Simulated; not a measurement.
Inside a calculation. Model: transient enhanced diffusion after implantation: plus-n interstitials, dissolving clusters and loss to the surface. Computed by a small Python program that keeps every step. Command: `OMP_NUM_THREADS=1 python calculate.py 3026122 3026123 out.jsonl ted walk`. One thread of a shared host (Intel(R) Xeon(R) Processor @ 2.30GHz), about 0.01 s of CPU time with the checks. Intermediate numbers are printed to about 6 digits and carried at full precision; extremes and crossings named in words are read from the listed rows.

The implant leaves n Q interstitials in clusters at depth R_p. While clusters last they hold the free interstitials at a supersaturation S = C_I/C_I*; interstitials drain to the surface, and the part f_I of the dopant diffusion that uses interstitials speeds up in proportion to S.

Inputs (values chosen for the exercise, modelled on indium in silicon):

| quantity | value | unit |
|---|---|---|
| dopant prefactor D0 | 0.697 | cm^2/s |
| dopant activation energy E | 3.59 | eV |
| interstitial share f_I of the diffusion | 0.8 | - |
| prefactor of D_I C_I* | 1.4e+26 | 1/(cm s) |
| activation energy of D_I C_I* | 4.93 | eV |
| prefactor S0 of the supersaturation | 4.3e-05 | - |
| energy E_S of the supersaturation | 1.48 | eV |
| implant dose Q | 4.3e+13 | 1/cm^2 |
| interstitials kept per ion n | 1.2 | - |
| depth of the damage R_p | 33 | nm |
| surface recombination length L_s | 2.3 | nm |
| starting width of the dopant profile sigma_0 | 7 | nm |
| anneal (peak) temperature T | 850 | C |
| hold time t | 11 | s |

Anneal: isothermal.

Constants: k_B = 8.617333262e-05 eV/K.

## Rates at the anneal temperature

D* = D0 exp(-E/(k_B T)); D_I C_I* = P0 exp(-E_I/(k_B T)); S = 1 + S0 exp(E_S/(k_B T)); flux to the surface J = D_I C_I* (S - 1)/(R_p + L_s); D/D* = f_I S + (1 - f_I)/S, taking vacancies as depleted to 1/S. 1 nm = 1e-7 cm. Temperatures in kelvin are T(C) + 273.15.

equilibrium diffusivity D* = 5.42313e-17 cm^2/s

D_I C_I* = 10576.0 1/(cm s)

supersaturation S = 189.147

flux J = 5.63696e+11 1/(cm^2 s)

enhancement D/D* = 151.319

## Duration and total effect at this temperature

The clusters last tau = n Q/J. If they dissolve fully at this T, the extra budget is (D/D* - 1) D* tau.

duration tau = 91.5387 s

extra budget if complete = 7.46222e-13 cm^2

For f_I S well above 1 this is f_I n Q (R_p + L_s) D*/(D_I C_I*) = 7.47e-13 cm^2, which does not depend on S.

## The anneal

Isothermal: T is constant for the time t. Integrate dN/dt = -J while N > 0 from N = n Q, and d(Dt)/dt = D* (D/D*) while N > 0, D* afterwards; sigma^2 = sigma_0^2 + 2 (Dt).

budget (Dt) with the transient = 9.02684e-14 cm^2

budget without it = 5.96545e-16 cm^2

share of interstitials left = 0.879832

final width sigma = 8.18863 nm

width without the transient = 7.00852 nm

88 % of the interstitials remain and will act in later steps. The budget is 151 times the equilibrium one. Caution: a constant S is a simplification: real clusters ripen, so S falls during the anneal; extrinsic diffusion, dopant clustering and the effect of the surface on the dopant profile are ignored.

## Complete anneals at different temperatures

Each row is isothermal and lasts just tau = n Q/J; total budget D* (D/D*) tau, equilibrium part D* tau; sigma^2 = sigma_0^2 + 2 (Dt).

Removing all clusters:

| T (C) | S | tau (s) | total budget (cm^2) | equilibrium part (cm^2) | sigma (nm) |
|---|---|---|---|---|---|
| 700 | 1987.72 | 2.22736e+04 | 6.31640e-12 | 3.97214e-15 | 36.2254 |
| 750 | 839.64 | 2.98302e+03 | 2.89493e-12 | 4.30979e-15 | 25.0596 |
| 800 | 384.63 | 4.81817e+02 | 1.42798e-12 | 4.64073e-15 | 18.2920 |
| 850 | 189.15 | 9.15387e+01 | 7.51187e-13 | 4.96427e-15 | 14.1151 |
| 900 | 99.05 | 2.00359e+01 | 4.18401e-13 | 5.27995e-15 | 11.5187 |
| 950 | 54.90 | 4.96543e+00 | 2.45402e-13 | 5.58747e-15 | 9.9036 |
| 1000 | 32.05 | 1.37306e+00 | 1.50972e-13 | 5.88666e-15 | 8.8991 |
| 1050 | 19.65 | 4.18424e-01 | 9.71723e-14 | 6.17748e-15 | 8.2725 |
| 1100 | 12.63 | 1.39036e-01 | 6.53502e-14 | 6.45994e-15 | 7.8785 |

tau falls by a factor 160000 from the first row to the last, with an activation energy near E_I - E_S = 3.45 eV. The total budget goes from 6.32e-12 to 6.54e-14 cm^2: a hotter anneal gives less diffusion, as D*/(D_I C_I*) falls with an energy E_I - E = 1.34 eV. This is why damage is removed hot and fast.

Checks made by the program: budget against direct integration (relative difference below 1e-10).
